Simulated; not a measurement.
Worked calculation: liquidus of a compound AB in a simple-solution melt, liquid-phase epitaxy and vapour pressures. Computed by a small Python program that keeps every step. Command: `OMP_NUM_THREADS=1 python calculate.py 3015726 3015727 out.jsonl liq35 walk`. One thread of a shared host (Intel(R) Xeon(R) Processor @ 2.30GHz), about 0.04 s of CPU time with the checks. Intermediate numbers are printed to about 6 digits and carried at full precision; extremes and crossings named in words are read from the listed rows.

x is the atom fraction of B in the melt. The melt is a simple solution: R T ln gamma_B = W (1 - x)^2, R T ln gamma_A = W x^2, W = a + b T. The solid AB is stoichiometric.

Inputs (values chosen for the exercise, modelled on GaAs for the melt):

| quantity | value | unit |
|---|---|---|
| melting point T_F | 1511 | K |
| entropy of fusion S_F | 68.2 | J/(mol K) |
| interaction a | 22.3 | kJ/mol |
| interaction slope b | -39.2 | J/(mol K) |
| saturation temperature T | 967 | K |
| step dT | 8.7 | K |
| cooling rate c | 0.72 | K/min |
| growth time t | 0.35 | min |
| diffusivity in the melt D | 5.2e-05 | cm^2/s |
| molar volume of the melt V_L | 12.2 | cm^3/mol |
| lattice constant a0 | 5.653 | angstrom |
| melt depth w | 5.8 | mm |
| heat of evaporation of A | 263 | kJ/mol |
| entropy of evaporation of A | 107 | J/(mol K) |
| heat of evaporation of B as (1/2) B2 | 86.2 | kJ/mol |
| entropy of evaporation of B as (1/2) B2 | 64.7 | J/(mol K) |

Growth programme: ramp cooling.

Constants: R = 8.314462618 J/(mol K); N_A = 6.02214076e+23 1/mol; k_B = 8.617333262e-05 eV/K.

## Solubility on the A-rich side

Liquidus (Vieland): f(x) = R T ln[4 x (1 - x)] + 2 W (1/2 - x)^2 + S_F (T_F - T) = 0. Newton steps with f' = (1 - 2x)[R T/(x (1 - x)) - 2 W], from the dilute estimate x = (1/4) exp[-(S_F (T_F - T) + W/2)/(R T)]; stop below 1e-13; f under 1e-6 shown as 0.

W = -15.6064 kJ/mol

Newton steps:

| step | x | f (J/mol) | f' (J/mol) |
|---|---|---|---|
| 1 | 0.00653727 | 1.49980e+02 | 1.25260e+06 |
| 2 | 0.00641753 | -1.36580e+00 | 1.27555e+06 |
| 3 | 0.00641860 | -1.11939e-04 | 1.27534e+06 |
| 4 | 0.00641860 | 0 | 1.27534e+06 |

solubility x = 0.00641860

The dilute estimate is 1.018 of the root. An ideal melt (W = 0) would dissolve x = 0.0025; the B-rich branch lies at 1 - x.

## Slope of the liquidus

dx/dT = -(df/dT)/f', df/dT = R ln[4 x (1 - x)] + 2 b (1/2 - x)^2 - S_F, f' = (1 - 2x)[R T/(x (1 - x)) - 2 W]. Concentrations: C_L = x N_A/V_L in the melt, C_S = 4/a0^3 in the solid; m = dT/dC_L.

dx/dT = 9.23699e-05 1/K

C_L = 3.16834e+20 1/cm^3

C_S = 2.21423e+22 1/cm^3

slope m = 2.19320e-19 K cm^3

apparent heat of solution k_B T^2 d ln x/dT = 1.15962 eV

## Layer thickness

Semi-infinite melt (Hsieh): step d = 2 dT sqrt(D t/pi)/(C_S m); ramp d = (4/3) c sqrt(D/pi) t^(3/2)/(C_S m); supercooling is their sum. A melt of depth w can give at most w (undercooling)/(C_S m).

thickness d = 0.0128995 micrometre

largest thickness from this melt = 0.300973 micrometre

sqrt(D t)/w = 0.0569749

The layer uses 4 % of what the melt could give.

## Three programmes

The formulas are those given above.

Thickness (micrometre):

| t (min) | step | ramp | supercooling | sqrt(D t) (mm) |
|---|---|---|---|---|
| 0.2 | 0.50497 | 5.57208e-03 | 0.5105 | 0.24980 |
| 0.5 | 0.79843 | 2.20256e-02 | 0.8205 | 0.39497 |
| 1.0 | 1.12915 | 6.22977e-02 | 1.1914 | 0.55857 |
| 2.0 | 1.59685 | 1.76205e-01 | 1.7731 | 0.78994 |
| 5.0 | 2.52485 | 6.96510e-01 | 3.2214 | 1.24900 |
| 10.0 | 3.57068 | 1.97003e+00 | 5.5407 | 1.76635 |
| 20.0 | 5.04970 | 5.57208e+00 | 10.6218 | 2.49800 |

Step cooling goes as t^(1/2), ramp cooling as t^(3/2); they are equal at t = 3 dT/(2 c) = 18.1 min. The local exponent of their sum runs from 0.52 to 0.94. Rows with sqrt(D t) above about half the depth of 5.8 mm are overestimates. In the late ramp rows the undercooling is so large that the liquidus slope is not constant.

## Vapour pressures and congruent evaporation

Over the A-rich liquidus: p_A = gamma_A (1 - x) exp(S_A/R - H_A/(R T)), p_B2 = [gamma_B x exp(S_B/R - H_B/(R T))]^2, in bar. Free evaporation is congruent while the A flux over this liquidus is at least the B flux; with A and B2 taken as equal in mass for the estimate, T_c solves p_A = 2 p_B2.

log10 p_A = -8.62008

log10 p_B2 = -8.60289

congruent temperature T_c = 910.357 K

T is above T_c: in vacuum B leaves faster and droplets of A form unless a B flux is supplied.

## The liquidus

The formulas are those given above.

Solubility; ideal: W = 0; dilute: (1/4) exp[-(S_F (T_F - T) + W/2)/(R T)]:

| T (K) | x | ideal | dilute | W (kJ/mol) |
|---|---|---|---|---|
| 756 | 1.24065e-04 | 6.92388e-05 | 1.24086e-04 | -7.3352 |
| 876 | 1.48971e-03 | 6.54545e-04 | 1.49482e-03 | -12.0392 |
| 997 | 9.73442e-03 | 3.65580e-03 | 1.00233e-02 | -16.7824 |
| 1118 | 3.89505e-02 | 1.41877e-02 | 4.45196e-02 | -21.5256 |
| 1239 | 1.02881e-01 | 4.31573e-02 | 1.47779e-01 | -26.2688 |
| 1360 | 2.04197e-01 | 1.13423e-01 | 3.96238e-01 | -31.0120 |
| 1451 | 3.16108e-01 | 2.31836e-01 | 7.46504e-01 | -34.5792 |
| 1496 | 4.08907e-01 | 3.59506e-01 | 9.92413e-01 | -36.3432 |

x over the ideal value is 1.79 in the first row and 1.14 in the last, and lies between 1.14 and 2.75: W > 0 lowers the solubility and W < 0 raises it, by about exp(-W/(2 R T)) when dilute. The dilute form is within 5 % in 3 of the eight rows. Near T_F the liquidus closes as a parabola about x = 1/2.

Checks made by the program: x against bracketed root finding (relative difference below 1e-10).
